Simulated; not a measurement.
Worked calculation: silicon, its oxide and volatile SiO: active and passive oxidation, oxide removal in vacuum and hydrogen. Computed by a small Python program that keeps every step. Command: `OMP_NUM_THREADS=1 python calculate.py 3025744 3025745 out.jsonl sioeq walk`. One thread of a shared host (Intel(R) Xeon(R) Processor @ 2.30GHz), about 0.01 s of CPU time with the checks. Intermediate numbers are printed to about 7 digits and carried at full precision; extremes and crossings named in words are read from the listed rows.

Ideal gases, pure solids, standard pressure 1e5 Pa; N_Si = 49.9 atoms/nm^3, N_ox = 22.1 SiO2/nm^3, masses SiO 44.085 u and O2 31.998 u.

Inputs (values chosen for the exercise, modelled on the Si-O-H system):

| quantity | value | unit |
|---|---|---|
| dH of Si + SiO2 -> 2 SiO(g) | 698.6 | kJ/mol |
| dS of Si + SiO2 -> 2 SiO(g) | 334 | J/(mol K) |
| temperature T | 1070 | K |
| total pressure p | 1 | Pa |
| oxidant fraction y | 9700 | ppm |
| sticking coefficient s | 0.083 | - |
| oxide thickness d | 1.7 | nm |
| evaporation coefficient alpha of SiO | 0.013 | - |

Ambient: O2 at low pressure (molecular flow).

Constants: R = 8.314462618 J/(mol K); u = 1.6605390666e-27 kg; k_B = 1.380649e-23 J/K; e = 1.602176634e-19 C; N_A = 6.02214076e+23 1/mol.

## SiO pressure over Si and SiO2

At the Si/SiO2 contact p_eq(SiO) = 1e5 Pa x exp[-(dH - T dS)/(2 R T)]. Free evaporation: flux = alpha p_eq/sqrt(2 pi M k_B T); two SiO remove one SiO2, so the oxide thins at flux/(2 N_ox).

p_eq(SiO) = 4.692697e-04 Pa

evaporation flux = 0.07400693 1/(nm^2 s)

thinning rate = 0.001674365 nm/s

time to remove the oxide in vacuum = 1015.310 s

p_eq rises a decade for each 63 K. Caution: real oxides go by voids that nucleate and spread, which takes longer than uniform thinning.

## Active or passive

At the Si/SiO2 contact p_eq(SiO) = 1e5 Pa x exp[-(dH - T dS)/(2 R T)]. Molecular flow: each O2 that sticks makes two SiO. The surface stays bare (active) while 2 s p_ox/sqrt(M_O2) < alpha p_eq/sqrt(M_SiO), so p_c = alpha p_eq sqrt(M_O2/M_SiO)/(2 s). Etch rate when active = 2 s x flux of O2/N_Si. p_ox = y p.

oxidant pressure p_ox = 0.0097 Pa

critical pressure p_c = 3.130933e-05 Pa

p_ox/p_c = 309.8118

etch rate at min(p_ox, p_c) = 0.08898629 nm/min

temperature above which the surface stays bare = 1253.062 K

Passive: oxide covers the surface; the rate given is the largest active one, reached just below p_c.

## Removing the oxide in this ambient

The net loss of SiO is the evaporation flux alpha p_eq/sqrt(2 pi M k_B T) times (1 - p_ox/p_c); time = 2 N_ox d/flux; none if the net flux is not positive (shown as 0).

net flux of SiO = 0 1/(nm^2 s)

bake time = 0 s

The oxide cannot be removed at this T.

## The boundary against temperature

The formulas are those given above.

Boundary:

| T (K) | p_eq(SiO) (Pa) | p_c (Pa) | largest etch rate, at p_ox = p_c (nm/min) | state at p_ox |
|---|---|---|---|---|
| 973 | 9.365279e-06 | 6.248445e-07 | 1.862331e-03 | passive |
| 1048 | 2.058113e-04 | 1.373158e-05 | 3.943493e-02 | passive |
| 1123 | 2.993454e-03 | 1.997211e-04 | 5.540835e-01 | passive |
| 1198 | 3.113834e-02 | 2.077527e-03 | 5.580326e+00 | passive |
| 1273 | 2.457926e-01 | 1.639910e-02 | 4.273139e+01 | active |
| 1348 | 1.541690e+00 | 1.028604e-01 | 2.604622e+02 | active |
| 1423 | 7.968337e+00 | 5.316416e-01 | 1.310261e+03 | active |
| 1498 | 3.493864e+01 | 2.331080e+00 | 5.599414e+03 | active |

From 973 to 1498 K the tolerated oxidant rises by 6.6 decades, with the slope dH/2 = 3.62 eV. The given ambient is active in 4 of the eight rows. At 973 K a bare surface needs under 6.2e-7 Pa of oxidant, which is why cool epitaxy needs ultraclean gas, low pressure or high vacuum. Caution: above about 1 Pa the flow is no longer molecular, so the hottest rows are out of range.

Checks made by the program: van 't Hoff slope (relative difference below 1e-10).
